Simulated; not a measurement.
Silicon, its oxide and volatile SiO: active and passive oxidation, oxide removal in vacuum and hydrogen: one step, computed by a small program. Command: `OMP_NUM_THREADS=1 python calculate.py 3019174 3019175 out.jsonl sioeq walk`. One thread of a shared host (Intel(R) Xeon(R) Processor @ 2.30GHz), about 0.01 s of CPU time with the checks.

Ideal gases, pure solids, standard pressure 1e5 Pa; N_Si = 49.9 atoms/nm^3, N_ox = 22.1 SiO2/nm^3, masses SiO 44.085 u and O2 31.998 u.

Question. SiO pressure over Si and SiO2. At the Si/SiO2 contact p_eq(SiO) = 1e5 Pa x exp[-(dH - T dS)/(2 R T)]. Free evaporation: flux = alpha p_eq/sqrt(2 pi M k_B T); two SiO remove one SiO2, so the oxide thins at flux/(2 N_ox).

Inputs (values chosen for the exercise, modelled on the Si-O-H system):
```
quantity                              value       unit
dH of Si + SiO2 -> 2 SiO(g)           694.6     kJ/mol
dS of Si + SiO2 -> 2 SiO(g)             332  J/(mol K)
temperature T                          1310          K
oxide thickness d                       1.8         nm
evaporation coefficient alpha of SiO  0.013          -
```

Constants: R = 8.314462618 J/(mol K); u = 1.6605390666e-27 kg; k_B = 1.380649e-23 J/K.

Give: p_eq(SiO); evaporation flux; thinning rate; time to remove the oxide in vacuum.

Answer.

p_eq(SiO) = 0.6651 Pa

evaporation flux = 94.80 1/(nm^2 s)

thinning rate = 2.145 nm/s

time to remove the oxide in vacuum = 0.8393 s

p_eq rises a decade for each 95 K. Caution: real oxides go by voids that nucleate and spread, which takes longer than uniform thinning.
